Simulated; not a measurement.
Interface traps by the conductance method, a continuum of levels: admittance against frequency.

MOS capacitor on an n-type substrate; psi is the band bending, negative in depletion; only majority carriers are counted. The traps exchange electrons with the conduction band; their admittance lies in parallel with Cd, and that pair in series with Cox and Rs. w = 2 pi f.

Cox = 3.9 eps0/EOT, LD = sqrt(eps0 eps_r Vt/(q Nd)), u = psi/Vt, Cd = (eps0 eps_r/(sqrt(2) LD)) |exp(u) - 1|/sqrt(exp(u) - u - 1); ns = Nd exp(u); tau = 1/(sn vth ns), Cit = q Dit (Dit per eV). With x = w tau: Gp/w = Cit ln(1 + x^2)/(2 x), Cp = Cd + Cit arctan(x)/x. Z = Rs + 1/(i w Cox) + 1/(Gp + i w Cp); the bridge reads 1/Z = Gm + i w Cm. Ignoring Rs: Gp/w = w Cox^2 Gm/[Gm^2 + w^2 (Cox - Cm)^2].

Parameters, values chosen for the exercise; band and dielectric values close to those of silicon: temperature T = 200 K; relative permittivity eps_r = 11.8; donor density Nd = 7.8e15 cm^-3; equivalent oxide thickness EOT = 5.6 nm; band bending psi ps = -0.115 V; capture cross-section for electrons sn = 1.3e-17 cm^2; thermal velocity vth = 1.8e7 cm/s; interface trap density Dit = 2.9e12 cm^-2 eV^-1; series resistance times area Rs = 0 ohm cm^2.

Constants: q = 1.602176634e-19 C, kB = 1.380649e-23 J/K, Vt = kB T/q, eps0 = 8.8541878128e-14 F/cm where lengths are in cm. Results are converted to the units shown.

Admittance against frequency:
```
f (Hz),x,Gp/w (nF/cm^2),Cp (nF/cm^2),Cm (nF/cm^2),Gm/w (nF/cm^2),extracted Gp/w (nF/cm^2)
8.9,0.02422,5.624,546.1,289.6,1.582,5.624
22,0.05986,13.88,545.7,289.5,3.907,13.88
52,0.1415,32.55,543.2,289.0,9.193,32.55
130,0.3537,77.43,528.2,286.0,22.36,77.43
300,0.8163,145.3,471.3,273.2,45.87,145.3
730,1.986,187.0,339.9,233.8,74.83,187.0
1800,4.898,152.7,211.5,172.6,81.86,152.7
4300,11.70,97.82,140.6,122.7,63.80,97.82
10000,27.21,56.42,107.8,94.92,40.63,56.42
25000,68.03,28.82,92.23,81.12,21.77,28.82
```

Gp/w goes from 5.62 through a maximum of 187 (at f = 730 Hz among the rows listed) to 28.8 nF/cm^2; the exact peak is 187 nF/cm^2 at 728 Hz. Cp falls from 546 towards Cd = 81.6 nF/cm^2 as the traps cease to follow. Among the rows the measured Gm/w is largest at 1800 Hz, above the peak of Gp/w, because Cox in series shortens the time constant.

A small program, about 0.01 s, one thread, Intel Xeon 2.30GHz (shared host): `OMP_NUM_THREADS=1 python calculate.py 2030033 2030034 out.jsonl`

Cost: the run behind this took under 0.01 s (wall time) on one thread of Intel Xeon at 2.3 GHz. The machine was shared with other jobs.
